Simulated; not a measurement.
# Sublimation growth of silicon carbide: vapour species, transport through an inert gas, growth rate and heat balance, step by step

A worked calculation. Computed by a small Python program that keeps every step. Command: `OMP_NUM_THREADS=1 python calculate.py 3121152 3121153 out.jsonl pvt walk`. One thread of a shared host (Intel(R) Xeon(R) Processor @ 2.30GHz), about 0.01 s of CPU time with the checks. Intermediate numbers are printed to about 5 digits and carried at full precision; extremes and crossings named in words are read from the listed rows.

One-dimensional transport from source to seed; both surfaces are in equilibrium with SiC and carbon. Silicon is in excess in the vapour, so the carbon flux sets the growth. Molar volume of SiC 12.47 cm^3/mol; masses 28.09, 68.18 and 52.11 g/mol for Si, Si2C and SiC2.

Inputs (values chosen for the exercise, of the order of those over SiC in contact with graphite):
```
quantity                             value      unit
A(Si)                                12.83         -
B(Si)                                27500         K
A(Si2C)                              14.89         -
B(Si2C)                              34220         K
A(SiC2)                              15.07         -
B(SiC2)                              34090         K
seed temperature T                    2260         K
source less seed temperature            15         K
gap L                                  2.1        cm
inert gas pressure p                   120        Pa
diffusivity at 273 K and 1e5 Pa        0.1    cm^2/s
temperature exponent of D             1.61         -
sticking coefficient alpha               1         -
thermal conductivity of the crystal   0.26  W/(cm K)
heat released per mole of SiC          584    kJ/mol
boule length                           1.5        cm
```

Constants: k_B = 1.380649e-23 J/K; u = 1.6605390666e-27 kg; N_A = 6.02214076e+23 1/mol.

## Vapour at seed and source

log10(p_i/Pa) = A_i - B_i/T. Si/C = (p_Si + 2 p_Si2C + p_SiC2)/(p_Si2C + 2 p_SiC2); the carbon carried is p_Si2C + 2 p_SiC2.

pressures at the seed (Pa): Si 4.5905, Si2C 0.5603, SiC2 0.9681

pressures at the source (Pa): Si 5.5219, Si2C 0.7051, SiC2 1.2173

Si/C in the vapour at the seed = 2.6754

total at the source = 7.4442 Pa

ratio of carbon carried, source over seed = 1.2576

Si is the main species at the seed.

## Transport and growth rate

D = D0 (T_m/273)^n (1e5/p) at the mean temperature T_m. Flux of species i: J_i = (p_source - p_seed)/(R_d + R_i), R_d = k_B T_m L/D, R_i = 2 sqrt(2 pi m_i k_B T_m)/alpha for the two surfaces. Growth rate = (J_Si2C + 2 J_SiC2) V_m/N_A. Excess silicon = (J_Si + 2 J_Si2C + J_SiC2)/(J_Si2C + 2 J_SiC2) - 1.

D = 2517.8 cm^2/s

R_d/R_i for SiC2 = 10.007

fluxes (1/(cm^2 s)): Si 3.3233e+16, Si2C 4.9768e+15, SiC2 8.6749e+15

growth rate = 0.016643 mm/h

excess silicon per SiC grown = 1.3229

time for the boule at this rate = 901.26 h

Diffusion through the gas limits the rate. These fluxes carry 1.3 silicon atoms per SiC beyond what growth needs; they must escape or react with the walls, and the source is left rich in carbon.

## Self-heating of the growth face

The heat of growth q = rate x heat/V_m must flow back through the boule and raises its face by q h/k. With the back of the boule held at T, the face sits at T + x where x = q(T + x, dT - x) h/k; other heat flows are left out.

heat of growth at the first rate = 0.021651 W/cm^2

rise of the face x = 0.12399 K

rate with self-heating = 0.016520 mm/h

loss of rate = 0.73964 %

## Pressure as the throttle

The formulas are those given above.

Against the inert gas pressure:
```
p (Pa)  D (cm^2/s)  R_d/R_i for SiC2  rate (mm/h)
10      3.0214e+04        8.3391e-01   9.8542e-02
30      1.0071e+04        2.5017e+00   5.2001e-02
100     3.0214e+03        8.3391e+00   1.9605e-02
300     1.0071e+03        2.5017e+01   7.0529e-03
1000    3.0214e+02        8.3391e+01   2.1762e-03
3000    1.0071e+02        2.5017e+02   7.3137e-04
10000   3.0214e+01        8.3391e+02   2.2005e-04
30000   1.0071e+01        2.5017e+03   7.3409e-05
80000   3.7768e+00        6.6713e+03   2.7535e-05
```

The exponent d ln(rate)/d ln p is -0.58 between the first rows and -1.00 between the last; R_d equals R_i at p = 12 Pa. At 8e4 Pa the rate is 0.013 of that at 1000 Pa, which is why a high pressure can hold growth back during heat-up. Rows with p below a few times 7.4 Pa, the vapour pressure of the source, are outside the dilute model.

Checks made by the program: small-dT limit of the rate against the derivative of the pressures (relative difference 7e-06).
